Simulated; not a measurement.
Inside a calculation. Model: low-temperature mobility of a two-dimensional electron gas with static screening. Computed by a small Python program that keeps every step. Command: `OMP_NUM_THREADS=1 python calculate.py 3029453 3029454 out.jsonl twodeg walk`. One thread of a shared host (Intel(R) Xeon(R) Processor @ 2.30GHz), about 0.01 s of CPU time with the checks. Intermediate numbers are printed to about 5 digits and carried at full precision; extremes and crossings named in words are read from the listed rows.

One subband is filled, the gas is degenerate and scatters at the Fermi circle; one permittivity serves on both sides of the interface. All formulas are in SI units, masses times m_0. Piezoelectric and polar phonons are left out, and n_s is taken as set by a gate, independent of N_i.

Inputs (values chosen for the exercise, modelled on a GaAs heterojunction):
```
quantity,value,unit
in-plane mass m,0.0694,m_0
mass across the layer m_z,0.0648,m_0
permittivity eps,13,-
valley degeneracy g_v,1,-
sheet density n_s,3.3e+11,1/cm^2
depletion charge N_d,6.7e+10,1/cm^2
roughness height Delta,0.39,nm
correlation length Lambda,4.9,nm
remote charge density N_i,2.3e+10,1/cm^2
distance d of the charges from the interface,9.6,nm
density rho,5320,kg/m^3
sound velocity v_l,5120,m/s
deformation potential D_A,11,eV
temperature T,20,K
```

Wave function: Fang-Howard. Roughness spectrum: Gaussian.

Constants: m_0 = 9.1093837015e-31 kg; e = 1.602176634e-19 C; eps_0 = 8.8541878128e-12 F/m; hbar = 1.054571817e-34 J s; k_B = 1.380649e-23 J/K.

## Fermi circle, screening and layer thickness

k_F = sqrt(2 pi n_s/g_v); E_F = hbar^2 k_F^2/(2 m); q_TF = g_v m e^2/(2 pi eps eps_0 hbar^2); Fang-Howard parameter b = [12 m_z e^2 (N_d + 11 n_s/32)/(eps eps_0 hbar^2)]^(1/3), mean depth 3/b; effective field F = e (N_d + n_s/2)/(eps eps_0).

k_F = 0.14399 1/nm

E_F = 11.383 meV

q_TF = 0.20176 1/nm

b = 0.29484 1/nm

mean depth = 10.175 nm

effective field F = 0.032293 MV/cm

q_TF/(2 k_F) = 0.70: screening is weak for back-scattering.

## The integrands at a few angles

Form factors with u = q/b: screening G(q) = [1 + 9u/8 + 3u^2/8]/(1 + u)^3, remote charge P(q) = exp(-q d)/(1 + u)^3. Dielectric function eps(q) = 1 + q_TF G(q)/q, with q = 2 k_F sin(theta/2). Roughness: <|U|^2> = (e F)^2 S(q), S = pi Delta^2 Lambda^2 exp(-q^2 Lambda^2/4). Remote charges: <|U|^2> = N_i [e^2 P(q)/(2 eps eps_0 q)]^2. The last two columns are (m/(pi hbar^3)) <|U|^2>/eps(q)^2.

Integrands (1e9/(s rad)):
```
theta (degrees),q (1/nm),G,eps(q),roughness,remote charges
5,0.01256,0.92524,15.861,0.209,7.5607e+02
15,0.03759,0.80200,5.305,1.857,2.9187e+02
30,0.07454,0.66539,2.801,6.496,6.9589e+01
60,0.14399,0.49705,1.696,16.167,4.7646e+00
90,0.20364,0.40473,1.401,20.931,5.1735e-01
135,0.26607,0.33704,1.256,21.854,5.6064e-02
180,0.28799,0.31803,1.223,21.421,2.6314e-02
```

## Interface roughness

1/tau_t = (m/(pi hbar^3)) int_0^pi (1 - cos theta) <|U|^2>/eps(q)^2 dtheta; the quantum rate 1/tau_q drops the factor (1 - cos theta); 200 Gauss-Legendre points in s with theta = pi s^2, s from 0 to 1; mu = e tau_t/m.

tau_t, roughness = 15.323 ps

tau_q, roughness = 19.508 ps

roughness mobility = 3.8833e+05 cm^2/(V s)

tau_t/tau_q, roughness = 0.78545

k_F Lambda = 0.71: the roughness is short against the Fermi wavelength and scatters through large angles.

## Remote charges

The formulas are those given above.

tau_t, charges = 129.76 ps

tau_q, charges = 4.4769 ps

remote-charge mobility = 3.2886e+06 cm^2/(V s)

tau_t/tau_q, charges = 28.985

With D = d + 3/b = 19.8 nm, k_F D = 2.85 and q_TF D = 3.99. When both are large, only small angles survive the factor exp(-2 q D) and tau_t/tau_q tends to (2 k_F D)^2, here 32.4, close to the computed ratio.

## Acoustic phonons

Unscreened deformation potential in equipartition: 1/tau = m D_A^2 k_B T I/(rho v_l^2 hbar^3), I = int |psi|^4 dz = 3 b/16 for the Fang-Howard function (used for both wave-function options); mu = e tau/m. Bloch-Grueneisen temperature T_BG = 2 hbar v_l k_F/k_B.

acoustic mobility = 1.3829e+06 cm^2/(V s)

T_BG = 11.263 K

## All together

At the Fermi circle the rates add, so 1/mu is the sum; sheet resistance 1/(n_s e mu); mean free path hbar k_F mu/e; the quantum time adds the rates 1/tau_q, with the isotropic acoustic rate e/(m mu).

Mobilities:
```
process,mu (cm^2/(V s)),share of 1/mu (%)
roughness,3.8833e+05,71.485
remote charges,3.2886e+06,8.4412
acoustic phonons,1.3829e+06,20.074
```

mobility mu = 2.7760e+05 cm^2/(V s)

sheet resistance = 68.133 ohm

mean free path = 2631.1 nm

Dingle ratio tau_t/tau_q = 3.2089

The largest single share of 1/mu (71 %) belongs to roughness: the field presses the gas against the interface, and the rate goes as F^2. The Dingle ratio of 3.21 lies between the short-range and smooth limits.

Checks made by the program: angular integral against adaptive quadrature (relative difference below 1e-10).
